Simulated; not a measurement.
# Changing the gas ratio supplied, reducing over oxidising

Model: Ellingham lines: oxide stability, oxygen pressures, gas ratios and reactions at interfaces. Computed by a small Python program. Command: `OMP_NUM_THREADS=1 python calculate.py 3008826 3008827 out.jsonl elling sweep`. One thread of a shared host (Intel(R) Xeon(R) Processor @ 2.30GHz), about 0.01 s of CPU time with the checks.

dG = dH - T dS with constant dH and dS, pure solids at unit activity unless said otherwise, pressures in bar. The gas reaction is 2 CO + O2 -> 2 CO2. Melting, changes of phase, lower oxides and carbides, which would bend or add lines, are left out.

Inputs (values chosen for the exercise, modelled on Cr2O3 (oxide 1) and HfO2 (oxide 2)):

| quantity | value | unit |
|---|---|---|
| dH of oxide 1 | -752.3 | kJ/mol O2 |
| dS of oxide 1 | -169 | J/(mol K) |
| dH of oxide 2 | -1147 | kJ/mol O2 |
| dS of oxide 2 | -187 | J/(mol K) |
| dH of the gas reaction | -565 | kJ/mol O2 |
| dS of the gas reaction | -174 | J/(mol K) |
| temperature T | 1175 | K |
| dH of 2 C + O2 -> 2 CO | -223 | kJ/mol O2 |
| dS of 2 C + O2 -> 2 CO | 175 | J/(mol K) |

Reactions per mole of O2: 4/3 Cr + O2 -> oxide 1; Hf + O2 -> oxide 2. Gas buffer: CO/CO2.

Constants: R = 8.314462618 J/(mol K).

Method. dG = dH - T dS; metal and oxide coexist at log10 p(O2) = dG/(R T ln 10). log10 p(O2) of the gas = dG_gas/(R T ln 10) - 2 log10(ratio); an oxide is in equilibrium with the ratio log10 r* = (dG_gas - dG_oxide)/(2 R T ln 10).

One run for each value:

| gas ratio supplied, reducing over oxidising | log10 p(O2) of the gas | log10 p(O2) of oxide 1 | log10 p(O2) of oxide 2 |
|---|---|---|---|
| 1.00e-03 | -10.028 | -24.615 | -41.221 |
| 3.00e-02 | -12.982 | -24.615 | -41.221 |
| 1.00e+00 | -16.028 | -24.615 | -41.221 |
| 3.00e+01 | -18.982 | -24.615 | -41.221 |
| 1.00e+03 | -22.028 | -24.615 | -41.221 |
| 3.00e+04 | -24.982 | -24.615 | -41.221 |
| 1.00e+06 | -28.028 | -24.615 | -41.221 |
| 3.00e+07 | -30.982 | -24.615 | -41.221 |
| 1.00e+09 | -34.028 | -24.615 | -41.221 |

Over the rows, log10 p(O2) of the gas falls from -10.0 to -34.0; log10 p(O2) of oxide 1 does not change; log10 p(O2) of oxide 2 does not change. Each decade of the ratio moves p(O2) of the gas by two decades; the gas reduces an oxide once its p(O2) lies below that of the oxide.

Caution (rows 1000, 30000, 1.00e6, 3.00e7, 1.00e9): at 1 bar of CO this gas lies below the carbon line and would drop soot, so the ratio cannot be held.
